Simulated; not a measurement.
Gas equilibrium in the Si-H-Cl system over solid silicon: deposition, etching and selectivity. Changing the pressure p. Computed by a small Python program. Command: `OMP_NUM_THREADS=1 python calculate.py 3015480 3015481 out.jsonl sicl sweep`. One thread of a shared host (Intel(R) Xeon(R) Processor @ 2.30GHz), about 0.3 s of CPU time with the checks.

Ideal gas over pure silicon; species H2, HCl, SiCl4, SiHCl3, SiH2Cl2, SiCl2; Cl2 and SiH4 are negligible. Pressures in bar.

Inputs (values chosen for the exercise, modelled on the Si-H-Cl system):
```
quantity                        value  unit
temperature T                    1430     K
source per H2 in the feed y_s  0.0032     -
HCl per H2 in the feed y_h          0     -
start: log10 p(HCl)/bar            -2     -
largest number of steps            60     -
```

Silicon source: SiCl4.

dH of formation from Si, H2, Cl2 (kJ/mol): HCl -94, SiCl4 -658, SiHCl3 -496.9, SiH2Cl2 -325.6, SiCl2 -171.1

dS of formation (J/(mol K)): HCl 5.96, SiCl4 -130, SiHCl3 -105, SiH2Cl2 -93.6, SiCl2 36.7

Constants: R = 8.314462618 J/(mol K).

Method:
- Per H2: Cl = 4 y_s + y_h, H = 2 + y_h, Si = y_s. Cl/H is conserved; Si/Cl is not.
- K_i = exp[-(dH_i - T dS_i)/(R T)]. Eliminating Cl2 with HCl, a species SiH_a Cl_c has p = K_i K_HCl^(-c) p(HCl)^c p(H2)^((a - c)/2) =: Q_i p(HCl)^c p(H2)^((a - c)/2).
- Two unknowns: for a trial p(HCl), p(H2) follows from the sum of pressures = p; the residual is r = log10[(sum c p)/(2 p(H2) + sum a p)] - log10(Cl/H), the sums running over all species with c chlorine and a hydrogen atoms, HCl included.
- Newton steps in log10 p(HCl) with a backward difference of 1e-6; where no p(H2) fits (a dash) the trial is lowered by 0.5 and later steps stay below it, by halving; the larger root for p(H2) is taken; stop at |r| < 1e-10.
- (Si/Cl) in equilibrium = sum of silicon species/(sum c p). Yield = 1 - (Si/Cl)eq/(Si/Cl)feed: positive for deposition, negative for etching. The feed is at the boundary when y_s/(Cl per H2) equals the equilibrium ratio.

One run for each value:
```
pressure p (bar)  equilibrium yield  Si/Cl in equilibrium  share of chlorine as HCl
0.003                       0.80133              0.049666                   0.90066
0.008                       0.80123              0.049693                   0.90058
0.022                       0.80093              0.049766                   0.90038
0.058                       0.80018              0.049956                   0.89987
0.16                        0.79804              0.050490                   0.89843
0.42                        0.79267              0.051833                   0.89479
1.1                         0.77908              0.055230                   0.88564
3                           0.74427              0.063933                   0.86234
```

What does the table show, and why?

Over the rows, equilibrium yield falls from 0.801 to 0.744; Si/Cl in equilibrium rises from 0.0497 to 0.0639 (exponent d ln y / d ln x 5.4e-4 between the first rows and 0.15 between the last); share of chlorine as HCl falls from 0.901 to 0.862. Deposition from the tetra- and trichloride makes more gas molecules than it uses, so low pressure favours it; 2 HCl + Si = SiCl2 + H2 keeps the number and does not respond.
